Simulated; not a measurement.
# Changing the anneal temperature T

Model: dopants and charged point defects at anneal temperature: Fermi-level effect, clustering and pairing. Computed by a small Python program. Command: `OMP_NUM_THREADS=1 python calculate.py 3021084 3021085 out.jsonl pairing sweep`. One thread of a shared host (Intel(R) Xeon(R) Processor @ 2.30GHz), about 0.04 s of CPU time with the checks.

Boltzmann statistics and full ionisation of active dopants. Energies are counted from the valence band; the defect (a vacancy or self-interstitial) has five charge states, with all degeneracy factors one.

Inputs (values chosen for the exercise, with bands modelled on 4H-SiC): gap at 0 K E_g0 = 3.29 eV; Varshni alpha = 0.000341 eV/K; Varshni beta = 695 K; electron mass m_e = 0.392 m_0; valleys M_c = 3; hole mass m_h = 1.97 m_0; total dopant density N = 6.6e+19 cm^-3; formation enthalpy of the neutral defect H_f = 3.61 eV; formation entropy S_f = 9.3 k_B; site density N_s = 2.5e+22 cm^-3; dopant atoms per cluster k = 4; cluster binding energy E_b = 2.79 eV.

Dopant: acceptor. Second part: clustering of the dopant.

defect levels as fractions of E_g(T): (2+/+), (+/0), (0/-), (-/2-): [0.16, 0.22, 0.49, 0.82]

Constants: m_0 = 9.1093837015e-31 kg; k_B = 1.380649e-23 J/K; h = 6.62607015e-34 J s; k_B = 8.617333262e-05 eV/K.

Method:
- E_g = E_g0 - alpha T^2/(T + beta).
- N_c = 2 M_c (2 pi m_e k_B T/h^2)^(3/2) and N_v = 2 (2 pi m_h k_B T/h^2)^(3/2), masses in units of m_0.
- n_i = sqrt(N_c N_v) exp(-E_g/2 k_B T); E_i = E_g/2 + (k_B T/2) ln(N_v/N_c).
- p = A/2 + sqrt(A^2/4 + n_i^2) for an active density A.
- k ionised dopants and k carriers form one neutral cluster: C = N_s (A/N_s)^k (p/N_b)^k exp(E_b/k_B T), N_b the effective density of states of the majority band, and N = A + k C (60 bisections in ln A between ln N - 90 and ln N).
- chi = n/n_i (for acceptors n_i/p); E_F = E_i + k_B T ln chi; field enhancement h = 1 + A/sqrt(A^2 + 4 n_i^2).
- C_0 = N_s exp(S_f/k_B) exp(-H_f/k_B T). Ratios to the neutral state at E_F = E_i: r_+ = exp((E(+/0) - E_i)/k_B T), r_2+ = r_+ exp((E(2+/+) - E_i)/k_B T), r_- = exp((E_i - E(0/-))/k_B T), r_2- = r_- exp((E_i - E(-/2-))/k_B T); at other E_F state q scales as chi^(-q). The enhancement is sum r_q chi^(-q)/sum r_q. The charge on the defects is left out of neutrality.

One run for each value; columns: (1) anneal temperature T (K); (2) all defects, doped (cm^-3); (3) enhancement over intrinsic; (4) n_i (cm^-3); (5) active density A (cm^-3); (6) mean charge (e):
```
(1)          (2)     (3)         (4)         (5)     (6)
938   4.4233e+10  1047.2  8.9480e+11  1.6013e+19  1.9508
1030  1.0572e+12   476.3  6.6318e+12  2.4661e+19  1.9340
1130  1.7726e+13   223.8  4.1045e+13  3.5963e+19  1.9120
1230  1.7613e+14   111.4  1.9142e+14  4.8075e+19  1.8840
1320  9.4685e+14    59.6  6.3299e+14  5.7655e+19  1.8500
1510  1.2262e+16    14.6  5.0678e+15  6.5527e+19  1.7209
1610  3.4786e+16     7.5  1.2571e+16  6.5911e+19  1.6193
```

Give the missing row, anneal temperature T (K) = 1420.

Computed row; columns: (1) anneal temperature T (K); (2) all defects, doped (cm^-3); (3) enhancement over intrinsic; (4) n_i (cm^-3); (5) active density A (cm^-3); (6) mean charge (e):
```
(1)          (2)   (3)         (4)         (5)     (6)
1420  4.1712e+15  28.5  2.0197e+15  6.3838e+19  1.7935
```

Interpolating between the two neighbouring rows (linearly) misses most in all defects, doped (cm^-3), by 65 %. Over the rows, all defects, doped (cm^-3) rises from 4.42e10 to 3.48e16 (exponent d ln y / d ln x 34 between the first rows and 16 between the last); enhancement over intrinsic falls from 1050 to 7.48 (exponent d ln y / d ln x -8.4 between the first rows and -10 between the last); n_i (cm^-3) rises from 8.95e11 to 1.26e16 (exponent d ln y / d ln x 21 between the first rows and 14 between the last). A line through ln(all defects) against 1/(k_B T) gives 2.64 eV, against H_f = 3.61 eV for the neutral state alone.
